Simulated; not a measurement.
Inside a calculation. Model: thermodynamics of metal silicides: hull, first phase, silicon consumed, nucleation and stability against SiO2. Computed by a small Python program that keeps every step. Command: `OMP_NUM_THREADS=1 python calculate.py 3015985 3015986 out.jsonl silphase walk`. One thread of a shared host (Intel(R) Xeon(R) Processor @ 2.30GHz), about 0.01 s of CPU time with the checks. Intermediate numbers are printed to about 5 digits and carried at full precision; extremes and crossings named in words are read from the listed rows.

Entropies of formation of the solids are neglected, so heats stand for free energies. Si fractions: M2Si 0.3333, MSi 0.5000, MSi2 0.6667.

Inputs (values chosen for the exercise, for a model metal): heat of formation of M2Si = -39.5 kJ/mol atoms; heat of formation of MSi = -43.9 kJ/mol atoms; heat of formation of MSi2 = -30.6 kJ/mol atoms; molar volume of M = 6.67 cm^3/mol; molar volume of Si = 12.06 cm^3/mol; Si fraction x_e at the lowest liquidus = 0.31; metal thickness t = 10 nm; silicon available t_Si = 19 nm; change of interface energy gamma = 0.31 J/m^2; temperature T = 1125 K; dG of SiO2 at 900 K per mole of O2 = -750 kJ/mol; dG of the oxide of M at 900 K per mole of O2 = -336 kJ/mol.

Phases: M2Si, MSi, MSi2.

volumes of the three phases per mole of M (cm^3/mol): [9.9, 13.2, 23.6]

resistivities of the three phases (microohm cm): [37, 12, 26]

Constants: e = 1.602176634e-19 C; k_B = 8.617333262e-05 eV/K.

## Which phases are stable

A phase is stable if it lies below every straight line between a phase on its left and one on its right (M and Si at zero). Distance = its heat less the lowest such line, negative for a stable phase.

distance to the lowest tie line (kJ/mol atoms): M2Si -10.233, MSi -8.850, MSi2 -1.333

All three are stable.

## First phase

Effective heat of formation: at the interface the mixture has the Si fraction x_e; the limiting element scales the heat, H_eff = H x_e/x if x_e < x, H (1 - x_e)/(1 - x) otherwise. The rule names the most negative as the first phase; its restriction to congruently melting phases is left out here.

H_eff (kJ/mol atoms): M2Si -36.735, MSi -27.218, MSi2 -14.229

most negative H_eff = -36.735 kJ/mol atoms

The rule picks M2Si, ahead of MSi by 9.5 kJ/mol; it is not the phase with the most negative heat itself. The rule is empirical and ignores nucleation barriers.

## Thickness, silicon consumed, volume change, sheet resistance

Per phase M_a Si_b, for ample silicon (not limited to t_Si): silicide thickness = t V/V_M; silicon consumed = t (b/a) V_Si/V_M; net volume change = V/(V_M + (b/a) V_Si) - 1; the top surface lies (silicide thickness - silicon consumed) above the old interface; sheet resistance = resistivity/thickness.

Films:
```
phase  thickness (nm)  Si consumed (nm)  volume change (%)  top above old interface (nm)  sheet resistance (ohm)
M2Si           14.843             9.040            -22.047                        5.8021                  24.928
MSi            19.790            18.081            -29.525                        1.7091                   6.064
MSi2           35.382            36.162            -23.352                       -0.7796                   7.348
```

silicon consumed by MSi = 18.081 nm

sheet resistance of MSi = 6.0636 ohm

For a given sheet resistance the silicon consumed goes as resistivity x (b/a)/V: M2Si 1.87, MSi 0.909, MSi2 2.20. It is least for MSi, which matters on shallow junctions and thin silicon. All three reactions shrink the total volume.

## End state on a thin silicon layer

Overall Si fraction x0 = (t_Si/V_Si)/(t_Si/V_Si + t/V_M). In equilibrium the two stable phases that bracket x0 share the atoms by the lever rule.

overall Si fraction x0 = 0.51239

End state: MSi + MSi2

share of atoms in the Si-richer phase = 0.074354

## Nucleation of MSi2 from MSi and Si

Where free silicon remains, MSi + Si -> MSi2 gains dH = 3 H(MSi2) - 2 H(MSi) per mole of M; per volume dG = |dH|/V(MSi2); r* = 2 gamma/dG, W* = 16 pi gamma^3/(3 dG^2). For comparison the same with MSi forming from the elements, 2 |H(MSi)|/V(MSi).

dH of the reaction = -4 kJ/mol M

driving force = 0.16949 kJ/cm^3

critical radius = 3.658 nm

barrier W* = 108.45 eV

W*/(k_B T) = 1118.7

barrier for MSi from the elements = 0.070418 eV

The barrier is 1500 times that of MSi from the elements, since little energy is left to gain: homogeneous nucleation is out of reach, and only sites that cut the interface energy (grain boundaries, triple junctions) can start it.

## Metal on SiO2

Per mole of O2: M + SiO2 -> oxide of M + (1/b) M_a Si_b has dG = G(oxide of M) - G(SiO2) + ((a + b)/b) H for each silicide; without silicide the last term is absent.

dG without silicide = 414 kJ/mol O2

dG with silicide (kJ/mol O2): M2Si 295.5, MSi 326.2, MSi2 368.1

lowest dG = 295.5 kJ/mol O2

The metal is stable on SiO2 (a tie line joins them), which helps in self-aligned silicide steps; adhesion to the oxide is then often poor.

## First phase against the interface composition

The formulas are those given above.

H_eff (kJ/mol atoms):
```
x_e       M2Si      MSi     MSi2  first phase
0.10  -11.8500   -8.780   -4.590         M2Si
0.20  -23.7000  -17.560   -9.180         M2Si
0.30  -35.5500  -26.340  -13.770         M2Si
0.36  -37.9200  -31.608  -16.524         M2Si
0.42  -34.3650  -36.876  -19.278          MSi
0.48  -30.8100  -42.144  -22.032          MSi
0.54  -27.2550  -40.388  -24.786          MSi
0.60  -23.7000  -35.120  -27.540          MSi
0.66  -20.1450  -29.852  -30.294         MSi2
0.75  -14.8125  -21.950  -22.950         MSi2
```

Each phase is a triangle with its apex at its own composition. In order of x_e the first phase is M2Si, then MSi, then MSi2. On either side of all three the ranking is that of H/x (Si-poor) or H/(1 - x) (Si-rich).

Checks made by the program: conservation of silicon atoms (relative difference below 1e-10).
